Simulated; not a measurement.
Monte Carlo simulation of one carrier in a uniform electric field: one step, computed by a small program. Command: `OMP_NUM_THREADS=1 python calculate.py 3024076 3024077 out.jsonl mcfl walk`. One thread of a shared host (Intel(R) Xeon(R) Processor @ 2.30GHz), about 3 s of CPU time with the checks.

The force e F acts along +z. Flights end at the constant total rate Gamma; the part of Gamma that the real rates do not fill is self-scattering, which leaves k unchanged. One valley, no impurities and no intervalley scattering.

Problem. Scattering event 2. Parabolic band: E = hbar^2 k^2/(2 m), speed v = hbar k/m, states per spin, volume and energy g(E) = m k/(2 pi^2 hbar^2). Masses are multiplied by m_0 and all formulas are in SI units. Phonon occupation N_q = 1/(exp(hbar w/(k_B T)) - 1). Acoustic deformation potential (elastic, equipartition, absorption and emission together): 1/tau = 2 pi k_B T D_A^2 g(E)/(hbar rho v_l^2). Polar optical, unscreened: W = e^2 w (1/eps_inf - 1/eps_s) m (1 + 2 alpha E') ln|(k + k')/(k - k')| / (4 pi eps_0 hbar^2 k), times N_q for absorption (E' = E + hbar w) and N_q + 1 for emission (E' = E - hbar w > 0), with alpha = 0 for a parabolic band; mean cosine of the angle <cos> = (k^2 + k'^2)/(2 k k') - 1/ln|(k + k')/(k - k')|. Choice: with cumulative rates in the order acoustic, absorption, emission, the process is the first whose sum exceeds r2 Gamma; if none, self-scattering. Final state: E' = E, E + hbar w or E - hbar w gives k'. Isotropic processes: cos(theta) = 1 - 2 r3 from the z axis, phi = 2 pi r4, k' (sin theta cos phi, sin theta sin phi, cos theta). Polar processes: cos(b) = [1 + xi - (1 + 2 xi)^r3]/xi, xi = 2 k k'/(k - k')^2, b from the old direction n; new direction cos b n + sin b (cos phi e1 + sin phi e2), e1 = (z x n)/|z x n|, e2 = n x e1. Use row 2 of the random numbers.

Inputs (values chosen for the exercise, modelled on ZnSe): effective mass m = 0.161 m_0; static permittivity eps_s = 8.7; high-frequency permittivity eps_inf = 5.9; density rho = 5270 kg/m^3; sound velocity v_l = 4760 m/s; acoustic deformation potential D_A = 6.3 eV; optical phonon energy hbar w = 31.1 meV; lattice temperature T = 150 K.

Crystal: polar. Band: parabolic.

k at the end of the flight (1/nm): [-0.0323094, 0.3914116, -0.2410975]

Random numbers (0.02 to 0.98, from up to 60 sets tried for early real events), one row a flight, columns r1, r2, r3, r4:
$$\begin{pmatrix}
0.6387 & 0.0209 & 0.1620 & 0.2671 \\
0.1653 & 0.6720 & 0.5251 & 0.2712 \\
0.5781 & 0.9579 & 0.4994 & 0.4297 \\
0.0964 & 0.6029 & 0.2465 & 0.5765 \\
0.6675 & 0.6626 & 0.9465 & 0.5929 \\
0.1756 & 0.1726 & 0.3905 & 0.2423 \\
0.5017 & 0.1697 & 0.2024 & 0.8175
\end{pmatrix}$$

Gamma = 36.94953 1e12/s

Constants: hbar = 1.054571817e-34 J s; m_0 = 9.1093837015e-31 kg; e = 1.602176634e-19 C; k_B = 1.380649e-23 J/K; hbar = 6.582119569e-16 eV s; eps_0 = 8.8541878128e-12 F/m; k_B = 8.617333262e-05 eV/K.

Give: cumulative rates; r2 Gamma; process chosen; k after event 2, the start of the next flight.

Solution.

cumulative rates (1e12/s): acoustic 0.32, absorption 3.90, emission 30.86

r2 Gamma = 24.83 1e12/s

Process chosen: emission

k after event 2, the start of the next flight (1/nm): [0.0092, 0.2624, 0.1095]
